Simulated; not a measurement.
Inside a calculation. Model: thermodynamics of metal silicides: hull, first phase, silicon consumed, nucleation and stability against SiO2. Computed by a small Python program that keeps every step. Command: `OMP_NUM_THREADS=1 python calculate.py 3029716 3029717 out.jsonl silphase walk`. One thread of a shared host (Intel(R) Xeon(R) Processor @ 2.30GHz), about 0.01 s of CPU time with the checks. Intermediate numbers are printed to about 7 digits and carried at full precision; extremes and crossings named in words are read from the listed rows.

Entropies of formation of the solids are neglected, so heats stand for free energies. Si fractions: M5Si3 0.3750, MSi 0.5000, MSi2 0.6667.

Inputs (values chosen for the exercise, for a model metal): heat of formation of M5Si3 = -81.8 kJ/mol atoms; heat of formation of MSi = -56 kJ/mol atoms; heat of formation of MSi2 = -39.7 kJ/mol atoms; molar volume of M = 10.64 cm^3/mol; molar volume of Si = 12.06 cm^3/mol; Si fraction x_e at the lowest liquidus = 0.13; metal thickness t = 20 nm; silicon available t_Si = 83 nm; dG of SiO2 at 900 K per mole of O2 = -750 kJ/mol; dG of the oxide of M at 900 K per mole of O2 = -785 kJ/mol.

Phases: M5Si3, MSi, MSi2.

volumes of the three phases per mole of M (cm^3/mol): [15.3, 18, 25.9]

resistivities of the three phases (microohm cm): [43, 28, 28]

## Which phases are stable

A phase is stable if it lies below every straight line between a phase on its left and one on its right (M and Si at zero). Distance = its heat less the lowest such line, negative for a stable phase.

distance to the lowest tie line (kJ/mol atoms): M5Si3 -39.80000, MSi 9.44000, MSi2 3.92667

Unstable against decomposition into neighbours: MSi, MSi2.

## First phase

Effective heat of formation: at the interface the mixture has the Si fraction x_e; the limiting element scales the heat, H_eff = H x_e/x if x_e < x, H (1 - x_e)/(1 - x) otherwise. The rule names the most negative as the first phase; its restriction to congruently melting phases is left out here.

H_eff (kJ/mol atoms): M5Si3 -28.35733, MSi -14.56000, MSi2 -7.74150

most negative H_eff = -28.35733 kJ/mol atoms

The rule picks M5Si3, ahead of MSi by 13.8 kJ/mol. The rule is empirical and ignores nucleation barriers.

## Thickness, silicon consumed, volume change, sheet resistance

Per phase M_a Si_b, for ample silicon (not limited to t_Si): silicide thickness = t V/V_M; silicon consumed = t (b/a) V_Si/V_M; net volume change = V/(V_M + (b/a) V_Si) - 1; the top surface lies (silicide thickness - silicon consumed) above the old interface; sheet resistance = resistivity/thickness.

Films:
```
phase  thickness (nm)  Si consumed (nm)  volume change (%)  top above old interface (nm)  sheet resistance (ohm)
M5Si3        28.75940          13.60150          -14.41038                      15.15789                14.95163
MSi          33.83459          22.66917          -20.70485                      11.16541                 8.27556
MSi2         48.68421          45.33835          -25.48907                       3.34586                 5.75135
```

silicon consumed by MSi = 22.66917 nm

sheet resistance of MSi = 8.275556 ohm

For a given sheet resistance the silicon consumed goes as resistivity x (b/a)/V: M5Si3 1.69, MSi 1.56, MSi2 2.16. It is least for MSi, which matters on shallow junctions and thin silicon. All three reactions shrink the total volume.

## End state on a thin silicon layer

Overall Si fraction x0 = (t_Si/V_Si)/(t_Si/V_Si + t/V_M). In equilibrium the two stable phases that bracket x0 share the atoms by the lever rule.

overall Si fraction x0 = 0.7854703

End state: M5Si3 + Si

share of atoms in the Si-richer phase = 0.6567525

## Metal on SiO2

Per mole of O2: M + SiO2 -> oxide of M + (1/b) M_a Si_b has dG = G(oxide of M) - G(SiO2) + ((a + b)/b) H for each silicide; without silicide the last term is absent.

dG without silicide = -35 kJ/mol O2

dG with silicide (kJ/mol O2): M5Si3 -253.1333, MSi -147.0000, MSi2 -94.5500

lowest dG = -253.1333 kJ/mol O2

The metal reduces SiO2 even without forming a silicide.

## First phase against the interface composition

The formulas are those given above.

H_eff (kJ/mol atoms):
```
x_e       M5Si3     MSi     MSi2  first phase
0.10  -21.81333  -11.20   -5.955        M5Si3
0.20  -43.62667  -22.40  -11.910        M5Si3
0.30  -65.44000  -33.60  -17.865        M5Si3
0.36  -78.52800  -40.32  -21.438        M5Si3
0.42  -75.91040  -47.04  -25.011        M5Si3
0.48  -68.05760  -53.76  -28.584        M5Si3
0.54  -60.20480  -51.52  -32.157        M5Si3
0.60  -52.35200  -44.80  -35.730        M5Si3
0.66  -44.49920  -38.08  -39.303        M5Si3
0.75  -32.72000  -28.00  -29.775        M5Si3
```

Each phase is a triangle with its apex at its own composition. In order of x_e the first phase is M5Si3. On either side of all three the ranking is that of H/x (Si-poor) or H/(1 - x) (Si-rich).

Checks made by the program: conservation of silicon atoms (relative difference below 1e-10).
